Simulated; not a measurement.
From oxygen precipitated back to precipitate density N: diffusion-limited precipitation (Ham) of oxygen in silicon, with curvature and internal gettering. Computed by a small Python program. Command: `OMP_NUM_THREADS=1 python calculate.py 3009278 3009279 out.jsonl oxyprecip inv`. One thread of a shared host (Intel(R) Xeon(R) Processor @ 2.30GHz), about 0.04 s of CPU time with the checks.

N equal spheres grow from a supersaturated solution; each draws the steady flux of an isolated sphere, and the matrix concentration C falls as they grow.

Inputs (values chosen for the exercise, modelled on interstitial oxygen and iron in Czochralski silicon):
```
quantity                                 value    unit
oxygen concentration C0                1.1e+18  1/cm^3
solubility prefactor                   9.1e+22  1/cm^3
solubility energy                         1.52      eV
diffusion prefactor                       0.12  cm^2/s
diffusion energy                          2.52      eV
oxygen density in the precipitate C_p  4.6e+22  1/cm^3
interface energy gamma                    0.41   J/m^2
starting radius r0                         2.6      nm
temperature T                              975       C
time t                                     4.1       h
```

Constants: k_B = 8.617333262e-05 eV/K; k_B = 1.380649e-23 J/K.

Method:
- C* and D are prefactor x exp(-energy/(k_B T)); S = C0/C*; capillary length l = 2 gamma/(C_p k_B T); critical radius r_c = l/ln S (strain ignored).
- Temperatures in kelvin are T(C) + 273.15.
- dr/dt = D (C - C* exp(l/r))/(C_p r), C = C0 - (4 pi/3) N C_p (r^3 - r0^3), integrated adaptively (tolerance 1e-10); oxygen precipitated = C0 - C, its share of the excess = (C0 - C)/(C0 - C*).

Question. A run gave the result below. Find the precipitate density N, known to lie between 1.2e+11 and 1.9e+11 1/cm^3.

oxygen precipitated = 2.658166e+17 1/cm^3

Answer.

Each step takes the trial c = (a f_b - b f_a)/(f_b - f_a), f being the result less the target and a, b, c the logarithms of the listed values; c replaces end b, the old b replaces a if the sign of f changed, and otherwise f_a is halved.

Scan of the range:
```
precipitate density N (1/cm^3)  oxygen precipitated (1/cm^3)
1.20e+11                                         2.44095e+17
1.30e+11                                         2.61127e+17
1.40e+11                                         2.77720e+17
1.51e+11                                         2.95483e+17
1.63e+11                                         3.14294e+17
1.76e+11                                         3.34029e+17
1.90e+11                                         3.54563e+17
```

False position (Illinois rule, in the logarithm of the input) inside the bracket:
```
step        end a        end b        trial  oxygen precipitated (1/cm^3)
1     1.30000e+11  1.40000e+11  1.32752e+11                   2.65736e+17
2     1.40000e+11  1.32752e+11  1.32799e+11                   2.65815e+17
3     1.40000e+11  1.32799e+11  1.32801e+11                   2.65818e+17
4     1.32799e+11  1.32801e+11  1.32800e+11                   2.65817e+17
```

Oxygen precipitated rises at every point of a 13-point scan of the range (every second point is shown), so one value fits; it is bracketed by 1.30e11 and 1.40e11. Answer: precipitate density N = 1.328e11 1/cm^3.
